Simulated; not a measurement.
# p-channel MOS with a buried SiGe layer: buried and surface channels, step by step

A small program, about 0.03 s, one thread, Intel Xeon 2.30GHz (shared host): `OMP_NUM_THREADS=1 python calculate.py 2042201 2042202 out.jsonl` Printed values are rounded.

Gate, insulator, undoped silicon cap (tc), undoped SiGe layer (tw), n-type body with full ionisation. One permittivity for all semiconductor layers. u is the upward band bending at the top of the SiGe layer, where the buried holes p2 sit as a sheet; the surface holes p1 sit at the insulator. Each sheet is one two-dimensional band: p = D Vt ln(1 + exp(eta)), D = m m0 q/(pi hbar^2). E0 = Eg - Vt ln(Nc/Nd) is the height of the Fermi level above the valence edge in the neutral body. Cox = eps0 eox/tox.

Parameters, values chosen for the exercise; band and dielectric values close to those of silicon:

| symbol | value | unit | meaning |
|---|---|---|---|
| T | 300 | K | temperature |
| Eg | 1.14 | eV | band gap |
| eps_r | 11.5 |  | relative permittivity |
| Nc | 2.8e19 | cm^-3 | conduction-band density of states at T |
| eox | 3.9 |  | relative permittivity of the gate insulator (close to silicon dioxide) |
| tox | 2.4 | nm | insulator thickness |
| Nd | 3.8e17 | cm^-3 | donor density of the body below the channel |
| Vfb | 0.22 | V | flat-band voltage |
| x | 0.43 |  | germanium fraction of the buried layer |
| kv | 0.83 | eV | valence-band offset per unit of x |
| tc | 2.8 | nm | silicon cap thickness |
| tw | 9 | nm | thickness of the SiGe layer |
| m1 | 0.52 | m0 | density-of-states mass of holes at the surface |
| m2 | 0.27 | m0 | density-of-states mass of holes in the SiGe |
| u1 | 98 | cm^2/(V s) | hole mobility at the surface |
| u2 | 130 | cm^2/(V s) | hole mobility in the SiGe |
| Eq | 0.02 | eV | quantisation energy, taken equal in both channels |
| Vg | -1.45 | V | gate voltage |

Constants: q = 1.602176634e-19 C, kB = 1.380649e-23 J/K, hbar = 1.054571817e-34 J s, m0 = 9.1093837015e-31 kg, Vt = kB T/q, eps0 = 8.8541878128e-14 F/cm where lengths are in cm. Results are converted to the units shown.

Range of the model: Fixed quantisation energies and sheet charges are rough: real levels rise with the field, and thin caps let the two channels merge.

## Starting value

u = 0.75 V.

u at the start = 0.75 V

## Iteration 1: new u

Depletion below the SiGe: u - Vt = q Nd W^2/(2 eps0 eps_r) + q Nd W tw/(eps0 eps_r); N_dep = Nd W; eta2 = (u + kv x - Eq - E0)/Vt; us = u + q (N_dep + p2) tc/(eps0 eps_r); eta1 = (us - Eq - E0)/Vt; Vg = Vfb - us - q (N_dep + p1 + p2)/Cox. Newton step u(new) = u - (Vg(u) - Vg)/s, s = dVg/du by central differences over 1e-6 V.

W = 41.03198 nm
N_dep = 1.559215e12 cm^-2
p2 = 6.841585e12 cm^-2
us = 1.120120 V
p1 = 1.582863e13 cm^-2
Vg(u) = -3.598180 V
s = -143.2709
u after iteration 1 = 0.7350062 V

## Iteration 2: new u

As before.

W = 40.52824 nm
N_dep = 1.540073e12 cm^-2
p2 = 5.361970e12 cm^-2
us = 1.039094 V
p1 = 2.932951e12 cm^-2
Vg(u) = -1.914266 V
s = -67.46442
u after iteration 2 = 0.7281245 V

## Iteration 3: new u

As before.

W = 40.29532 nm
N_dep = 1.531222e12 cm^-2
p2 = 4.723867e12 cm^-2
us = 1.003709 V
p1 = 9.032473e11 cm^-2
Vg(u) = -1.580823 V
s = -33.38307
u after iteration 3 = 0.7242057 V

## Course of the iteration

Stop when the step is below 1e-10 V, or after 40 iterations.

Course of the iteration:
```
iteration  u before the step (V)   step (V)
1                           0.75    -0.0150
2                      0.7350062   -6.88e-3
3                      0.7281245   -3.92e-3
4                      0.7242057   -8.63e-4
5                      0.7233423   -2.80e-5
6                      0.7233143   -2.68e-8
7                      0.7233143  -2.44e-14
```

Converged in 7 iterations.

## Hole sheets and mean mobility

converged u = 0.7233143 V

Depletion below the SiGe: u - Vt = q Nd W^2/(2 eps0 eps_r) + q Nd W tw/(eps0 eps_r); N_dep = Nd W; eta2 = (u + kv x - Eq - E0)/Vt; us = u + q (N_dep + p2) tc/(eps0 eps_r); eta1 = (us - Eq - E0)/Vt; Vg = Vfb - us - q (N_dep + p1 + p2)/Cox. Share p2/(p1 + p2); mean mobility (u1 p1 + u2 p2)/(p1 + p2); field in the cap q (N_dep + p2)/(eps0 eps_r).

p2 = 4.296999e12 cm^-2
p1 = 3.760391e11 cm^-2
share in the SiGe = 91.95301 %
mean mobility = 127.4250 cm^2/(V s)
field in the cap = 0.9160870 MV/cm
drop across the cap = 0.2565043 V

The drop across the cap is 0.719 of the offset kv x = 0.357 eV, so the surface is the shallower well for holes.
